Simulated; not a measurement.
Changing the temperature T: Schottky barrier with interface states (Cowley-Sze model), image lowering and contact resistance. Computed by a small Python program. Command: `OMP_NUM_THREADS=1 python calculate.py 3021472 3021473 out.jsonl pinning sweep`. One thread of a shared host (Intel(R) Xeon(R) Processor @ 2.30GHz), about 0.02 s of CPU time with the checks.

An n-type semiconductor under a metal. The barrier lies between the Schottky-Mott limit phi_M - chi and the Bardeen limit E_g - E_n, E_n being the neutrality level of the interface states; the space-charge term of the full Cowley-Sze expression is left out.

Inputs (values chosen for the exercise, with gap, mass and screening modelled on GaP): gap E_g = 2.27 eV; electron affinity chi = 3.7 eV; metal work function phi_M = 4.12 eV; neutrality level E_n above the valence band = 1.06 eV; interface-state density D = 5e+13 cm^-2 eV^-1; dipole layer thickness delta = 0.51 nm; dipole layer constant eps_i = 4; dielectric constant eps_s = 11.2; electron mass m_e = 0.506 m_0; valleys M_c = 3; donor density N = 9.1e+16 cm^-3; reverse bias V_r = 3.7 V.

Pinning factor from: interface states.

Constants: e = 1.602176634e-19 C; eps_0 = 8.8541878128e-12 F/m; k_B = 8.617333262e-05 eV/K; m_0 = 9.1093837015e-31 kg; k_B = 1.380649e-23 J/K; h = 6.62607015e-34 J s; hbar = 1.054571817e-34 J s.

Method:
- S = 1/(1 + e^2 D delta/(eps_i eps_0)); for D per eV, e^2 D is the number e x D in SI units, with 1 cm^-2 = 1e4 m^-2.
- phi_B = S (phi_M - chi) + (1 - S)(E_g - E_n); the hole barrier is E_g - phi_B.
- N_c = 2 M_c (2 pi m_e k_B T/h^2)^(3/2); xi = E_c - E_F solves N = N_c F_1/2(-xi/k_B T) (bisection; full ionisation).
- F_1/2(eta) = (2/sqrt(pi)) int_0^infinity sqrt(x)/(1 + exp(x - eta)) dx, by the trapezoid rule in t = sqrt(x) with step 0.02 up to t = 12 (for eta < -12 by exp(eta) - exp(2 eta)/2^(3/2)).
- V_bi = phi_B - xi; W = sqrt(2 eps_s eps_0 (V_bi + V_r - k_B T/e)/(e N)); field at the metal E_m = e N W/(eps_s eps_0); image lowering sqrt(e E_m/(4 pi eps_s eps_0)).
- A* = 4 pi e m_e M_c k_B^2/h^3 (a simple valley count); J_s = A* T^2 exp(-phi/k_B T).
- J_0 uses phi_B; the reverse current uses phi_B less the image lowering, times 1 - exp(-V_r/k_B T).
- E_00 = (e hbar/2) sqrt(N/(m_e eps_s eps_0)), E_0 = E_00 coth(E_00/k_B T); scaling form of the contact resistivity rho_c = (k_B/(e A* T)) exp(phi_B/E_0), which is the thermionic result when E_00 << k_B T and keeps only the leading exponential of tunnelling when E_00 >> k_B T; image lowering is left out of it.

One run for each value:
```
temperature T (K)  J_0 (A/cm^2)  contact resistivity rho_c (ohm cm^2)  E_00/k_B T
200                  4.1332e-15                            3.0840e+12     0.13651
250                  1.1468e-10                            1.6091e+08     0.10921
300                  1.1240e-07                            2.1027e+05     0.09101
350                  1.6149e-05                            1.7649e+03     0.07801
450                  1.3319e-02                            2.8350e+00     0.06067
500                  1.4464e-01                            2.9217e-01     0.05460
```

Give the missing row, temperature T (K) = 400.

Computed row:
```
temperature T (K)  J_0 (A/cm^2)  contact resistivity rho_c (ohm cm^2)  E_00/k_B T
400                  6.9466e-04                            4.7774e+01     0.06825
```

Interpolating between the two neighbouring rows (linearly) misses most in contact resistivity rho_c (ohm cm^2), by a factor of 19. Over the rows, J_0 (A/cm^2) rises from 4.13e-15 to 0.145 (exponent d ln y / d ln x 46 between the first rows and 23 between the last); contact resistivity rho_c (ohm cm^2) falls from 3.08e12 to 0.292 (exponent d ln y / d ln x -44 between the first rows and -22 between the last); E_00/k_B T falls from 0.137 to 0.0546 (exponent d ln y / d ln x about -1.00 throughout). A Richardson plot, ln(J_0/T^2) against 1/(k_B T), has slope -0.8432 eV, minus the barrier.
